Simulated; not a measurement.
# Changing the HCl per H2 in the feed y_h

Model: gas equilibrium in the Si-H-Cl system over solid silicon: deposition, etching and selectivity. Computed by a small Python program. Command: `OMP_NUM_THREADS=1 python calculate.py 3005930 3005931 out.jsonl sicl sweep`. One thread of a shared host (Intel(R) Xeon(R) Processor @ 2.30GHz), about 0.3 s of CPU time with the checks.

Ideal gas over pure silicon; species H2, HCl, SiCl4, SiHCl3, SiH2Cl2, SiCl2; Cl2 and SiH4 are negligible. Pressures in bar.

Inputs (values chosen for the exercise, modelled on the Si-H-Cl system): temperature T = 1110 K; pressure p = 0.03 bar; source per H2 in the feed y_s = 0.0016; start: log10 p(HCl)/bar = -2; largest number of steps = 60.

Silicon source: SiH2Cl2.

dH of formation from Si, H2, Cl2 (kJ/mol): HCl -95.06, SiCl4 -658.8, SiHCl3 -500.4, SiH2Cl2 -325, SiCl2 -171.1

dS of formation (J/(mol K)): HCl 6.01, SiCl4 -124, SiHCl3 -103, SiH2Cl2 -92.8, SiCl2 35.8

Constants: R = 8.314462618 J/(mol K).

Method:
- Per H2: Cl = 2 y_s + y_h, H = 2 + 2 y_s + y_h, Si = y_s. Cl/H is conserved; Si/Cl is not.
- K_i = exp[-(dH_i - T dS_i)/(R T)]. Eliminating Cl2 with HCl, a species SiH_a Cl_c has p = K_i K_HCl^(-c) p(HCl)^c p(H2)^((a - c)/2) =: Q_i p(HCl)^c p(H2)^((a - c)/2).
- Two unknowns: for a trial p(HCl), p(H2) follows from the sum of pressures = p; the residual is r = log10[(sum c p)/(2 p(H2) + sum a p)] - log10(Cl/H), the sums running over all species with c chlorine and a hydrogen atoms, HCl included.
- Newton steps in log10 p(HCl) with a backward difference of 1e-6; where no p(H2) fits (a dash) the trial is lowered by 0.5 and later steps stay below it, by halving; the larger root for p(H2) is taken; stop at |r| < 1e-10.
- (Si/Cl) in equilibrium = sum of silicon species/(sum c p). Yield = 1 - (Si/Cl)eq/(Si/Cl)feed: positive for deposition, negative for etching. The feed is at the boundary when y_s/(Cl per H2) equals the equilibrium ratio.

One run for each value:
```
HCl per H2 in the feed y_h  equilibrium yield  Si/Cl in equilibrium  Si/Cl in the feed  share of chlorine as HCl
0.00032                                0.9765               0.01068            0.45455                   0.97587
0.00062                                0.9719               0.01177            0.41885                   0.97317
0.00120                                0.9616               0.01396            0.36364                   0.96767
0.00230                                0.9370               0.01833            0.29091                   0.95631
0.00450                                0.8662               0.02781            0.20779                   0.93045
0.01700                               -0.0369               0.08213            0.07921                   0.76284
0.03300                               -1.9042               0.12836            0.04420                   0.60394
0.06400                               -6.2589               0.17283            0.02381                   0.43904
```

Give the missing row, HCl per H2 in the feed y_h = 0.00880.

Computed row:
```
HCl per H2 in the feed y_h  equilibrium yield  Si/Cl in equilibrium  Si/Cl in the feed  share of chlorine as HCl
0.00880                                0.6436               0.04752            0.13333                   0.87272
```

Interpolating between the two neighbouring rows (the first column on a logarithmic scale, the others too where they are positive) misses most in equilibrium yield, by 36 %. Over the rows, equilibrium yield falls from 0.976 to -6.26; Si/Cl in equilibrium rises from 0.0107 to 0.173 (exponent d ln y / d ln x 0.15 between the first rows and 0.45 between the last); Si/Cl in the feed falls from 0.455 to 0.0238 (exponent d ln y / d ln x -0.12 between the first rows and -0.93 between the last). Added HCl lowers Si/Cl of the feed, which meets that of the equilibrium between y_h = 0.0088 and 0.017, the boundary between growth and etching.

Caution (all rows): at this temperature surface kinetics limit the rate, and the equilibrium yield only bounds the size of the real one.
